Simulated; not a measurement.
Changing the temperature T: gas equilibrium in the Si-H-Cl system over solid silicon: deposition, etching and selectivity. Computed by a small Python program. Command: `OMP_NUM_THREADS=1 python calculate.py 3023113 3023114 out.jsonl sicl sweep`. One thread of a shared host (Intel(R) Xeon(R) Processor @ 2.30GHz), about 0.4 s of CPU time with the checks.

Ideal gas over pure silicon; species H2, HCl, SiCl4, SiHCl3, SiH2Cl2, SiCl2; Cl2 and SiH4 are negligible. Pressures in bar.

Inputs (values chosen for the exercise, modelled on the Si-H-Cl system):
```
quantity                        value  unit
pressure p                        0.1   bar
source per H2 in the feed y_s    0.13     -
HCl per H2 in the feed y_h     0.0019     -
start: log10 p(HCl)/bar            -3     -
largest number of steps            60     -
```

Silicon source: SiH2Cl2.

dH of formation from Si, H2, Cl2 (kJ/mol): HCl -94.48, SiCl4 -659, SiHCl3 -499.6, SiH2Cl2 -323.4, SiCl2 -170.4

dS of formation (J/(mol K)): HCl 6.01, SiCl4 -124, SiHCl3 -103, SiH2Cl2 -90.3, SiCl2 36.5

Constants: R = 8.314462618 J/(mol K).

Method:
- Per H2: Cl = 2 y_s + y_h, H = 2 + 2 y_s + y_h, Si = y_s. Cl/H is conserved; Si/Cl is not.
- K_i = exp[-(dH_i - T dS_i)/(R T)]. Eliminating Cl2 with HCl, a species SiH_a Cl_c has p = K_i K_HCl^(-c) p(HCl)^c p(H2)^((a - c)/2) =: Q_i p(HCl)^c p(H2)^((a - c)/2).
- Two unknowns: for a trial p(HCl), p(H2) follows from the sum of pressures = p; the residual is r = log10[(sum c p)/(2 p(H2) + sum a p)] - log10(Cl/H), the sums running over all species with c chlorine and a hydrogen atoms, HCl included.
- Newton steps in log10 p(HCl) with a backward difference of 1e-6; where no p(H2) fits (a dash) the trial is lowered by 0.5 and later steps stay below it, by halving; the larger root for p(H2) is taken; stop at |r| < 1e-10.
- (Si/Cl) in equilibrium = sum of silicon species/(sum c p). Yield = 1 - (Si/Cl)eq/(Si/Cl)feed: positive for deposition, negative for etching. The feed is at the boundary when y_s/(Cl per H2) equals the equilibrium ratio.

One run for each value:
```
temperature T (K)  equilibrium yield  Si/Cl in equilibrium  share of chlorine as HCl
950                           0.4541                0.2710                    0.0392
1030                          0.4751                0.2606                    0.0776
1110                          0.5021                0.2471                    0.1372
1190                          0.5287                0.2340                    0.2193
1280                          0.5419                0.2274                    0.3281
1360                          0.5298                0.2334                    0.4134
1440                          0.5070                0.2447                    0.4610
1600                          0.4737                0.2612                    0.4712
```

Give the missing row, temperature T (K) = 1520.

Computed row:
```
temperature T (K)  equilibrium yield  Si/Cl in equilibrium  share of chlorine as HCl
1520                          0.4879                0.2542                    0.4740
```

Interpolating between the two neighbouring rows (linearly) misses most in share of chlorine as HCl, by 1.7 %. Over the rows, equilibrium yield goes from 0.454 through a maximum among these rows, 0.542 at 1280, to 0.474; Si/Cl in equilibrium goes from 0.271 through a minimum among these rows, 0.227 at 1280, to 0.261; share of chlorine as HCl goes from 0.0392 through a maximum among these rows, 0.474 at 1520, to 0.471.

Caution (rows 950, 1030, 1110): at this temperature surface kinetics limit the rate, and the equilibrium yield only bounds the size of the real one.

Extremes, crossings and ranges named in words are read from the listed rows.
